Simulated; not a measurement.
Comparisons within one model: k.p theory built from an empirical-pseudopotential calculation at Gamma. A value that a table varies takes the place of the one given here.

Empirical pseudopotential on the fcc lattice, atoms at +/- tau, tau = a (1,1,1)/8, no spin-orbit coupling. H(G,G') = c (2 pi/a)^2 |k + G|^2 delta + VS(q) cos(q.tau) + i VA(q) sin(q.tau), q = G - G', c = hbar^2/2m0; k and G in units of 2 pi/a; VS at |q|^2 = 3, 8, 11 and VA at 3, 4, 11, in rydberg, zero elsewhere. The basis is fixed: all 59 G with |G|^2 up to Gcut. Energies are counted from the fourth level at Gamma.

k.p in the lowest n states at Gamma: H_nm = (E_n + c k^2) delta + 2 c k.<n|G|m>, k in 1/angstrom; with all states of the basis it is exact.

Empirical pseudopotential on the fcc lattice, atoms at +/- tau, tau = a (1,1,1)/8, no spin-orbit coupling. H(G,G') = c (2 pi/a)^2 |k + G|^2 delta + VS(q) cos(q.tau) + i VA(q) sin(q.tau), q = G - G', c = hbar^2/2m0; k and G in units of 2 pi/a; VS at |q|^2 = 3, 8, 11 and VA at 3, 4, 11, in rydberg, zero elsewhere. The basis holds all G with |G|^2 up to a cut-off. Energies are counted from the fourth level at Gamma.

For a multiplet A of d_A states, W(B) = (4 c/(3 d_A)) sum over n in A, m in B and i = x, y, z of |<n|G_i|m>|^2 (G in 1/angstrom, <n|G_i|m> = sum_G c_n(G)* G_i c_m(G)); the mean inverse mass of A is 1 + sum_B W(B)/(E_A - E_B). Multiplets with W = 0 are left out.

Valence parameters: D(u) = c + 4 c^2 sum_m <n|u.G|m><m|u.G|n'>/(0 - E_m) on the valence triplet, in units of c, has eigenvalues L, M, M along [100] and (L + 2M + 2N)/3, (L + 2M - N)/3 twice along [111]; g1 = -(L + 2M)/3, g2 = -(L - M)/6, g3 = -N/6.

Constants: hbar^2/2m0 = 3.80998211 eV angstrom^2; Ry = 13.60569312 eV.

Parameters, chosen for this exercise (near those of ZnSe; the results hold for these values, not for the real material):
- a = 5.65 angstrom (lattice constant)
- VS = (-0.229, 0.032, 0.059) Ry (symmetric form factors)
- VA = (0.177, 0.12, 0.029) Ry (antisymmetric form factors)
- Gcut = 12 (2 pi/a)^2 (largest |G|^2 of the fixed basis)
- VS3 = -0.229 Ry
- VS8 = 0.032 Ry
- VS11 = 0.059 Ry
- VA3 = 0.177 Ry
- VA4 = 0.12 Ry
- VA11 = 0.029 Ry

## How many bands a k.p model needs: band 5 from Gamma to L

Band 5 (counted from below) at k = f (0.5, 0.5, 0.5) 2 pi/a; n ends on whole multiplets.

Energies (eV):

| f | n = 8 | n = 15 | n = 27 | n = 59 (exact) |
|---|---|---|---|---|
| 0.000 | 3.137 | 3.137 | 3.137 | 3.137 |
| 0.125 | 3.410 | 3.408 | 3.405 | 3.405 |
| 0.250 | 3.997 | 3.957 | 3.950 | 3.949 |
| 0.375 | 4.638 | 4.405 | 4.396 | 4.392 |
| 0.500 | 5.274 | 4.599 | 4.583 | 4.575 |
| 0.625 | 5.931 | 4.620 | 4.591 | 4.575 |
| 0.750 | 6.642 | 4.595 | 4.542 | 4.516 |
| 0.875 | 7.430 | 4.596 | 4.503 | 4.467 |
| 1.000 | 8.309 | 4.661 | 4.506 | 4.460 |

What does this show?

With n = 8 the band stays within 0.05 eV of the exact one up to f = 0.250 (error at L: +3.848 eV). With n = 15 the band stays within 0.05 eV of the exact one up to f = 0.625 (error at L: +0.201 eV). With n = 27 the band stays within 0.05 eV of the exact one over the whole line (error at L: +0.045 eV). A smaller basis can only raise a level. The exact band has its minimum on these points at f = 0.000; n = 8 puts it at f = 0.000.

## Convergence with the plane-wave basis

E_s is the lowest empty singlet, Ep its W to the valence triplet, m its mass.

Results:

| cut-off | plane waves | E_s (eV) | Ep (eV) | m (m0) | g1 | g2 | g3 |
|---|---|---|---|---|---|---|---|
| 8 | 27 | 3.199 | 13.52 | 0.1934 | 1.99 | 0.48 | 0.85 |
| 11 | 51 | 3.090 | 14.23 | 0.1809 | 2.16 | 0.60 | 0.87 |
| 12 | 59 | 3.137 | 14.28 | 0.1828 | 2.20 | 0.56 | 0.89 |
| 16 | 65 | 3.142 | 14.32 | 0.1827 | 2.21 | 0.57 | 0.88 |
| 19 | 89 | 3.149 | 14.32 | 0.1830 | 2.21 | 0.57 | 0.88 |
| 20 | 113 | 3.168 | 14.32 | 0.1841 | 2.21 | 0.56 | 0.88 |
| 24 | 137 | 3.171 | 14.31 | 0.1843 | 2.21 | 0.56 | 0.88 |

What does this show, and why?

Against the last row, E_s errs most, by -0.081 eV, at cut-off 11, and by -0.003 eV in the last row but one. Ep varies by 5.6 % over the table and m by 6.8 %: the mass, near E_s/Ep, inherits the errors of both. Local form factors fix the converged values only roughly. The gap is a difference of two levels, so it need not converge steadily, and here it does not.

## What each form factor does (empirical-pseudopotential levels)

Lowest empty singlet and triplet at Gamma and the valence width there (fixed basis); lowest empty level at X = (1,0,0) and L = (1/2,1/2,1/2) from the valence top, these levels and that top with all |k + G|^2 up to 21. Singlet and triplet count orbital degeneracy. VS3 is VS at |q|^2 = 3, and so on. The row for a keeps the form factors fixed, so it is no model of a real expansion, which changes them too. Each row changes one parameter from the base and keeps the others.

Results:

| case | singlet (eV) | triplet (eV) | X (eV) | L (eV) | width (eV) |
|---|---|---|---|---|---|
| base | 3.137 | 7.262 | 4.105 | 4.395 | 13.152 |
| a = 5.707 angstrom | 3.242 | 7.287 | 4.248 | 4.496 | 12.932 |
| VS3 = -0.239 Ry | 3.263 | 7.395 | 4.354 | 4.542 | 13.204 |
| VS8 = 0.022 Ry | 2.894 | 7.406 | 4.174 | 4.306 | 13.423 |
| VS11 = 0.049 Ry | 2.790 | 7.220 | 3.932 | 4.195 | 13.411 |
| VA3 = 0.167 Ry | 3.002 | 7.117 | 3.868 | 4.274 | 13.075 |
| VA4 = 0.11 Ry | 3.051 | 7.007 | 4.026 | 4.152 | 13.050 |
| VA11 = 0.019 Ry | 3.434 | 7.238 | 4.221 | 4.527 | 12.962 |

What can be read from the table?

The largest shifts from the base row, up to three for each result and ties (the steps differ in size, so this ranks the rows, not the parameters). singlet (eV): VS11 -0.347, VA11 +0.297, VS8 -0.243. triplet (eV): VA4 -0.254, VA3 -0.144, VS8 +0.144. X (eV): VS3 +0.249, VA3 -0.237, VS11 -0.173. L (eV): VA4 -0.243, VS11 -0.200, VS3 +0.147. width (eV): VS8 +0.270, VS11 +0.258, a -0.220.

Computed by a small Python program: `OMP_NUM_THREADS=1 python calculate.py 1081537 1081538 out.jsonl` (the numbers bound the seed that draws the inputs); one thread of a shared host (Intel(R) Xeon(R) Processor @ 2.30GHz), about 0.3 s for the whole set of steps.
